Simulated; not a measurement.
Sublimation growth of silicon carbide: vapour species, transport through an inert gas, growth rate and heat balance: one step, computed by a small program.

One-dimensional transport from source to seed; both surfaces are in equilibrium with SiC and carbon. Silicon is in excess in the vapour, so the carbon flux sets the growth. Molar volume of SiC 12.47 cm^3/mol; masses 28.09, 68.18 and 52.11 g/mol for Si, Si2C and SiC2.

Task: Transport and growth rate. log10(p_i/Pa) = A_i - B_i/T. D = D0 (T_m/273)^n (1e5/p) at the mean temperature T_m. Flux of species i: J_i = (p_source - p_seed)/(R_d + R_i), R_d = k_B T_m L/D, R_i = 2 sqrt(2 pi m_i k_B T_m)/alpha for the two surfaces. Growth rate = (J_Si2C + 2 J_SiC2) V_m/N_A. Excess silicon = (J_Si + 2 J_Si2C + J_SiC2)/(J_Si2C + 2 J_SiC2) - 1.

Inputs (values chosen for the exercise, of the order of those over SiC in contact with graphite):

| quantity | value | unit |
|---|---|---|
| A(Si) | 12.8 | - |
| B(Si) | 27500 | K |
| A(Si2C) | 14.92 | - |
| B(Si2C) | 34230 | K |
| A(SiC2) | 15.11 | - |
| B(SiC2) | 34050 | K |
| seed temperature T | 2400 | K |
| source less seed temperature | 24 | K |
| gap L | 3.1 | cm |
| inert gas pressure p | 3200 | Pa |
| diffusivity at 273 K and 1e5 Pa | 0.087 | cm^2/s |
| temperature exponent of D | 1.84 | - |
| sticking coefficient alpha | 0.26 | - |
| boule length | 2.5 | cm |

Constants: k_B = 1.380649e-23 J/K; u = 1.6605390666e-27 kg; N_A = 6.02214076e+23 1/mol.

Give: D; R_d/R_i for SiC2; fluxes; growth rate; excess silicon per SiC grown; time for the boule at this rate.

Result:

D = 149.76 cm^2/s

R_d/R_i for SiC2 = 66.597

fluxes (1/(cm^2 s)): Si 9.4072e+15, Si2C 2.4905e+15, SiC2 4.5660e+15

growth rate = 0.0086640 mm/h

excess silicon per SiC grown = 0.63082

time for the boule at this rate = 2885.5 h

Diffusion through the gas limits the rate. These fluxes carry 0.63 silicon atoms per SiC beyond what growth needs; they must escape or react with the walls, and the source is left rich in carbon.
